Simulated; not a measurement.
Photoconductance decay in a wafer: bulk and surface recombination modes, and iron detection by pair splitting. From one set of inputs to another, one input at a time. Computed by a small Python program. Command: `OMP_NUM_THREADS=1 python calculate.py 3113233 3113234 out.jsonl pcd ladder`. One thread of a shared host (Intel(R) Xeon(R) Processor @ 2.30GHz), about 0.04 s of CPU time with the checks.

Both faces of the wafer have the same S; injection is low and all coefficients are constant. x runs from -W/2 to W/2.

The inputs printed are set A. Inputs not listed in the table keep their values of set A, so the rows need not describe a real material.

Inputs (values chosen for the exercise, modelled on p-type silicon):

| quantity | value | unit |
|---|---|---|
| thickness W | 775 | micrometre |
| diffusivity D | 21.5 | cm^2/s |
| bulk lifetime tau_b without iron | 500 | microsecond |
| surface recombination velocity S | 29 | cm/s |
| iron density [Fe] | 2.9e+12 | 1/cm^3 |
| electron cross section of Fe_i | 3.3e-15 | cm^2 |
| effective electron cross section of FeB | 2.3e-16 | cm^2 |
| thermal velocity v_th | 1.1e+07 | cm/s |
| boron density N_A | 2.3e+15 | 1/cm^3 |
| storage temperature T | 293 | K |

Constants: k_B = 8.617333262e-05 eV/K.

Method:
- Even modes cos(a x) obey b tan b = S W/(2 D) with b = a W/2, odd modes sin(a x) obey -b cot b = S W/(2 D); each decays at the rate 1/tau_b + D a^2.
- tau_eff is the decay time of the first mode. The surface time is 1/(D a^2) of that mode; shortcuts for it are W/(2 S), W^2/(pi^2 D) and their sum, whose error is sum/surface time - 1.
- Low-injection rates add: 1/tau = 1/tau_eff + v_th sigma [Fe], with sigma of FeB before and of Fe_i after the pairs are split; [Fe] = C (1/tau_after - 1/tau_before), C = 1/(v_th (sigma_i - sigma_FeB)); a 1 % change needs about [Fe] = 0.01 C/tau_eff. The value for FeB is an effective one that includes re-emission from its level.
- Association time tau_a = 5.7e5 (T/N_A) exp(0.66 eV/(k_B T)) s with T in K and N_A in 1/cm^3 (an empirical form); the unpaired share is exp(-t/tau_a).

Each row keeps all changes above it:

| input moved | from | to | lifetime after splitting (microsecond) | drop of the lifetime (%) | tau_a (min) |
|---|---|---|---|---|---|
| set A | - | - | 9.26 | 90.67 | 272.4 |
| effective electron cross section of FeB (cm^2) | 2.3e-16 | 6.6e-16 | 9.26 | 77.97 | 272.4 |
| surface recombination velocity S (cm/s) | 29 | 16000 | 7.13 | 60.04 | 272.4 |
| boron density N_A (1/cm^3) | 2.3e+15 | 6.4e+15 | 7.13 | 60.04 | 97.9 |
| diffusivity D (cm^2/s) | 21.5 | 26.6 | 6.78 | 57.11 | 97.9 |
| bulk lifetime tau_b without iron (microsecond) | 500 | 83 | 6.35 | 53.47 | 97.9 |
| electron cross section of Fe_i (cm^2) | 3.3e-15 | 9e-15 | 2.95 | 78.40 | 97.9 |
| iron density [Fe] (1/cm^3) | 2.9e+12 | 8.1e+10 | 16.59 | 12.33 | 97.9 |

Where does the difference come from?

Lifetime after splitting goes from 9.26 to 16.6, a factor 1.79 in all. The largest single move comes from iron density [Fe] (a factor 5.63), and electron cross section of Fe_i works against it (a factor 0.464). Drop of the lifetime goes from 90.7 to 12.3, a factor 0.136 in all. The largest single move comes from iron density [Fe] (a factor 0.157), and electron cross section of Fe_i works against it (a factor 1.47). tau_a goes from 272 to 97.9, a factor 0.359 in all. The largest single move comes from boron density N_A (a factor 0.359). The single moves hold for this order of the switches; the total does not depend on the order.

Extremes, crossings and ranges named in words are read from the listed rows.
